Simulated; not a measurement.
Changing the temperature T: Ellingham lines: oxide stability, oxygen pressures, gas ratios and reactions at interfaces. Computed by a small Python program. Command: `OMP_NUM_THREADS=1 python calculate.py 3021169 3021170 out.jsonl elling sweep`. One thread of a shared host (Intel(R) Xeon(R) Processor @ 2.30GHz), about 0.01 s of CPU time with the checks.

dG = dH - T dS with constant dH and dS, pure solids at unit activity unless said otherwise, pressures in bar. The gas reaction is 2 H2 + O2 -> 2 H2O. Melting, changes of phase, lower oxides and carbides, which would bend or add lines, are left out.

Inputs (values chosen for the exercise, modelled on Cu2O (oxide 1) and SiO2 (oxide 2)):
```
quantity                                      value       unit
dH of oxide 1                                -337.7  kJ/mol O2
dS of oxide 1                                  -146  J/(mol K)
dH of oxide 2                                -901.2  kJ/mol O2
dS of oxide 2                                  -175  J/(mol K)
dH of the gas reaction                         -492  kJ/mol O2
dS of the gas reaction                         -110  J/(mol K)
metal atoms per O2 in oxide 1, n                  4          -
activity of metal 1 in an alloy              0.0028          -
gas ratio supplied, reducing over oxidising   28000          -
dH of 2 C + O2 -> 2 CO                         -223  kJ/mol O2
dS of 2 C + O2 -> 2 CO                          175  J/(mol K)
```

Reactions per mole of O2: 4 Cu + O2 -> oxide 1; Si + O2 -> oxide 2. Gas buffer: H2/H2O.

Constants: R = 8.314462618 J/(mol K).

Method:
- dG = dH - T dS; metal and oxide coexist at log10 p(O2) = dG/(R T ln 10).
- Metal 2 + oxide 1 -> metal 1 + oxide 2 has dG_x = dG_2 - dG_1 per mole of O2 moved. With metal 1 dissolved at activity a the reaction gains n R T ln a; it is at equilibrium for log10 a* = -dG_x/(n R T ln 10). The lines cross at T_x = (dH_2 - dH_1)/(dS_2 - dS_1).
- log10 p(O2) of the gas = dG_gas/(R T ln 10) - 2 log10(ratio); an oxide is in equilibrium with the ratio log10 r* = (dG_gas - dG_oxide)/(2 R T ln 10).
- With r* the gas ratio in equilibrium with oxide 1 (a higher ratio reduces it), r* = ratio at T_r = (dH_gas - dH_1)/(dS_gas - dS_1 + 2 R ln ratio), given only if between 300 and 2500 K. Carbon reduces oxide 1 at 1 bar of CO above T_C = (dH_C - dH_1)/(dS_C - dS_1); log10 p(CO) at T = (dG_1 - dG_C)/(2 R T ln 10).

One run for each value; columns: (1) temperature T (K); (2) log10 p(O2) of oxide 1; (3) log10 p(O2) of oxide 2; (4) log10 p(O2) of the gas; (5) log10 r* of oxide 1; (6) log10 a*; (7) log10 p(CO):
```
(1)      (2)     (3)     (4)     (5)    (6)    (7)
500   -27.65  -85.00  -54.55  -9.000  14.34  2.392
638   -20.02  -64.64  -43.43  -7.257  11.15  3.688
775   -15.13  -51.60  -36.31  -6.140   9.12  4.518
912   -11.72  -42.47  -31.33  -5.359   7.69  5.099
1050   -9.17  -35.69  -27.62  -4.778   6.63  5.531
1190   -7.20  -30.42  -24.74  -4.327   5.80  5.866
1320   -5.74  -26.52  -22.62  -3.993   5.20  6.114
1460   -4.46  -23.10  -20.75  -3.700   4.66  6.332
1600   -3.40  -20.28  -19.21  -3.459   4.22  6.511
```

Over the rows, log10 p(O2) of oxide 1 rises from -27.7 to -3.40; log10 p(O2) of oxide 2 rises from -85.0 to -20.3; log10 p(O2) of the gas rises from -54.5 to -19.2. Against 1/T, log10 p(O2) of oxide 1 is a straight line of slope dH/(R ln 10) = -17640 K.

Extremes, crossings and ranges named in words are read from the listed rows.
